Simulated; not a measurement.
Inside a calculation. Model: photoconductance decay in a wafer: bulk and surface recombination modes, and iron detection by pair splitting. Computed by a small Python program that keeps every step. Command: `OMP_NUM_THREADS=1 python calculate.py 3114054 3114055 out.jsonl pcd walk`. One thread of a shared host (Intel(R) Xeon(R) Processor @ 2.30GHz), about 0.01 s of CPU time with the checks. Intermediate numbers are printed to about 5 digits and carried at full precision; extremes and crossings named in words are read from the listed rows.

Both faces of the wafer have the same S; injection is low and all coefficients are constant. x runs from -W/2 to W/2.

Inputs (values chosen for the exercise, modelled on p-type silicon): thickness W = 525 micrometre; diffusivity D = 23.8 cm^2/s; bulk lifetime tau_b without iron = 12 microsecond; surface recombination velocity S = 4.4 cm/s; absorption coefficient alpha = 1200 1/cm; iron density [Fe] = 6.5e+10 1/cm^3; electron cross section of Fe_i = 5e-15 cm^2; effective electron cross section of FeB = 2.4e-16 cm^2; thermal velocity v_th = 1.1e+07 cm/s; boron density N_A = 1.2e+15 1/cm^3; storage temperature T = 293 K.

Constants: k_B = 8.617333262e-05 eV/K.

## Newton steps for the first mode

h = S W/(2 D). Solve f(b) = b sin b - h cos b = 0 from b = (pi/2) sqrt(h/(h + pi^2/4)), with f'(b) = (1 + h) sin b + b cos b; four steps.

h = 0.0048529

Steps:
```
step         b  residual f(b)
0     0.069595    -1.6873e-06
1     0.069607     1.4636e-10
2     0.069607              0
3     0.069607              0
4     0.069607              0
```

## Decay rates of the even modes

Even modes cos(a x) obey b tan b = S W/(2 D) with b = a W/2, odd modes sin(a x) obey -b cot b = S W/(2 D); each decays at the rate 1/tau_b + D a^2.

The first four even modes: b, surface rate and decay time:
```
n     b_n  surface rate D a^2 (1/s)  decay time (microsecond)
0  0.0696                1.6735e+02                    11.976
1  3.1431                3.4123e+05                     2.355
2  6.2840                1.3639e+06                     0.691
3  9.4253                3.0684e+06                     0.317
```

## Effective lifetime

tau_eff is the decay time of the first mode. The surface time is 1/(D a^2) of that mode; shortcuts for it are W/(2 S), W^2/(pi^2 D) and their sum, whose error is sum/surface time - 1.

tau_eff = 11.976 microsecond

surface time = 5975.6 microsecond

W/(2 S) = 5965.9 microsecond

W^2/(pi^2 D) = 11.734 microsecond

error of the sum = 0.034809 %

tau_eff/tau_b = 0.99800

The surfaces are slow against diffusion, so W/(2 S) is the larger part. tau_eff is within 0.20 % of tau_b.

## Weights of the modes

Light from one face makes n(x, 0) proportional to exp(-alpha (x + W/2)). Only even modes carry the thickness average: weight c_n = [sin b/b] int n cos(a x) dx / (int cos^2(a x) dx x mean n), with int exp(-alpha (x + W/2)) cos(a x) dx = [alpha cos b (1 - E) + a sin b (1 + E)]/(alpha^2 + a^2), E = exp(-alpha W), and int cos^2 = W/2 + sin(2 b)/(2 a).

weights c_0 to c_5: [0.99853, 0.00097, 0.00024, 0.00010, 0.00005, 0.00003]

## The decay curve

Mean density = sum_n c_n exp(-t/tau_n) over 60 modes; the local decay time is -1/(d ln n/dt).

Decay:
```
t / (W^2/(pi^2 D))  t (microsecond)  mean density/start  local decay time (microsecond)
0.02                          0.235             0.98027                          11.859
0.05                          0.587             0.95167                          11.907
0.10                          1.173             0.90597                          11.934
0.20                          2.347             0.82121                          11.953
0.50                          5.867             0.61187                          11.969
1.00                         11.734             0.37485                          11.975
2.00                         23.468             0.14071                          11.976
```

The local decay time goes from 11.9 to 12.0 microsecond against tau_eff = 12.0. Higher modes matter little here.

## Iron from pair splitting

Low-injection rates add: 1/tau = 1/tau_eff + v_th sigma [Fe], with sigma of FeB before and of Fe_i after the pairs are split; [Fe] = C (1/tau_after - 1/tau_before), C = 1/(v_th (sigma_i - sigma_FeB)); a 1 % change needs about [Fe] = 0.01 C/tau_eff. The value for FeB is an effective one that includes re-emission from its level.

lifetime with pairs = 11.951 microsecond

lifetime after splitting = 11.484 microsecond

factor C = 1.9099e+13 microsecond/cm^3

drop of the lifetime = 3.9086 %

[Fe] for a 1 % change at this tau_eff = 1.5947e+10 1/cm^3

The other recombination paths cancel in the difference of rates, but they set how large the change is: 3.9 % asks for a careful measurement.

## Pairs form again

Association time tau_a = 5.7e5 (T/N_A) exp(0.66 eV/(k_B T)) s with T in K and N_A in 1/cm^3 (an empirical form); the unpaired share is exp(-t/tau_a).

tau_a = 522.17 min

time until 5 % have paired = 1607.0 s

time until 99 % have paired = 40.078 h

Checks made by the program: Newton steps against bracketing (relative difference below 1e-10); sum of 400 weights (relative difference 5e-10).
